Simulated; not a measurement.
# Interface traps by the conductance method, a continuum of levels: two studies

MOS capacitor on an n-type substrate; psi is the band bending, negative in depletion; only majority carriers are counted. The traps exchange electrons with the conduction band; their admittance lies in parallel with Cd, and that pair in series with Cox and Rs. w = 2 pi f.

Parameters, values chosen for the exercise; band and dielectric values close to those of In0.53Ga0.47As:
```
symbol    value         unit                              meaning
T           250            K                          temperature
eps_r        14                             relative permittivity
Nd       1.6e16        cm^-3                        donor density
EOT          10           nm           equivalent oxide thickness
ps       -0.135            V                     band bending psi
sn      1.2e-16         cm^2  capture cross-section for electrons
vth       5.1e7         cm/s                     thermal velocity
Dit        1e12  cm^-2 eV^-1               interface trap density
Rs            0     ohm cm^2         series resistance times area
```

Constants: q = 1.602176634e-19 C, kB = 1.380649e-23 J/K, Vt = kB T/q, eps0 = 8.8541878128e-14 F/cm where lengths are in cm. Results are converted to the units shown.

Each table varies one quantity; the others keep the values above.

## The peak against band bending

Cox = 3.9 eps0/EOT, LD = sqrt(eps0 eps_r Vt/(q Nd)), u = psi/Vt, Cd = (eps0 eps_r/(sqrt(2) LD)) |exp(u) - 1|/sqrt(exp(u) - u - 1); ns = Nd exp(u); tau = 1/(sn vth ns), Cit = q Dit (Dit per eV). With x = w tau: Gp/w = Cit ln(1 + x^2)/(2 x), Cp = Cd + Cit arctan(x)/x. The peak lies at x = 1.9803 with Gp/w = 0.40237 Cit. Dit and sn are taken as constant. The last column is the peak Gm/w reading at that frequency, Z = Rs + 1/(i w Cox) + 1/(Gp + i w Cp); the bridge reads 1/Z = Gm + i w Cm.

Result of one run:
```
ps (V)    tau (s)  peak frequency (Hz)  Cd (nF/cm^2)  Gm/w there (nF/cm^2)
-0.14   6.7827e-6                46467        115.62                25.051
```

What becomes of these results when the band bending psi ps is changed from -0.14 to -0.269 V, all else the same?

Result of the changed run:
```
ps (V)    tau (s)  peak frequency (Hz)  Cd (nF/cm^2)  Gm/w there (nF/cm^2)
-0.269  0.0027035               116.58        80.129                28.570
```

The whole series:
```
ps (V)    tau (s)  peak frequency (Hz)  Cd (nF/cm^2)  Gm/w there (nF/cm^2)
-0.043  7.5157e-8             4.1935e6        220.58                17.738
-0.075  3.3194e-7             9.4949e5        166.07                21.065
-0.108  1.5357e-6             2.0523e5        134.55                23.433
-0.14   6.7827e-6                46467        115.62                25.051
-0.172  2.9957e-5                10521        102.72                26.250
-0.205  1.3859e-4               2274.1        93.055                27.207
-0.237  6.1212e-4               514.89        85.872                27.952
-0.269  0.0027035               116.58        80.129                28.570
-0.302   0.012508               25.198        75.267                29.108
```

The peak frequency falls from 4.19e6 to 25.2 Hz, a decade for every 49.6 mV of band bending, since ns falls as exp(psi/Vt). A bridge working from 100 Hz to 1 MHz sees the peak in 7 of these 9 rows, a window of 0.198 eV. The height of Gp/w stays at 64.5 nF/cm^2, while the reading Gm/w rises from 17.7 to 29.1 nF/cm^2.

## Admittance against frequency

Same model as above.

Z = Rs + 1/(i w Cox) + 1/(Gp + i w Cp); the bridge reads 1/Z = Gm + i w Cm. Ignoring Rs: Gp/w = w Cox^2 Gm/[Gm^2 + w^2 (Cox - Cm)^2].

Admittance against frequency:
```
f (Hz)        x  Gp/w (nF/cm^2)  Cp (nF/cm^2)  Cm (nF/cm^2)  Gm/w (nF/cm^2)  extracted Gp/w (nF/cm^2)
920     0.03109           2.489         278.3         154.1          0.7633                     2.489
2200    0.07434           5.939         278.0         154.0           1.822                     5.939
5200     0.1757           13.86         276.7         153.7           4.270                     13.86
12000    0.4055           30.07         270.3         152.1           9.439                     30.07
29000    0.9799           55.02         244.8         145.0           18.68                     55.02
69000     2.332           63.97         198.2         128.9           25.47                     63.97
1.6e5     5.406           50.51         159.2         111.3           23.43                     50.51
3.9e5     13.18           31.38         136.3         98.76           16.07                     31.38
9.2e5     31.09           17.72         126.0         92.68           9.495                     17.72
2.2e6     74.34           9.286         121.4         89.95           5.081                     9.286
```

Read the table: what changes, and by how much?

Gp/w goes from 2.49 through a maximum of 64.0 (at f = 69000 Hz among the rows listed) to 9.29 nF/cm^2; the exact peak is 64.5 nF/cm^2 at 58600 Hz. Cp falls from 278 towards Cd = 118 nF/cm^2 as the traps cease to follow. Among the rows the measured Gm/w is largest at 69000 Hz.

Range of the model: In a narrow-gap semiconductor minority carriers respond as well once the bending nears the inversion point; they are left out.

A small program, `OMP_NUM_THREADS=1 python calculate.py 2030117 2030118 out.jsonl`; Intel Xeon 2.30GHz, shared host, one thread, about 0.01 s.
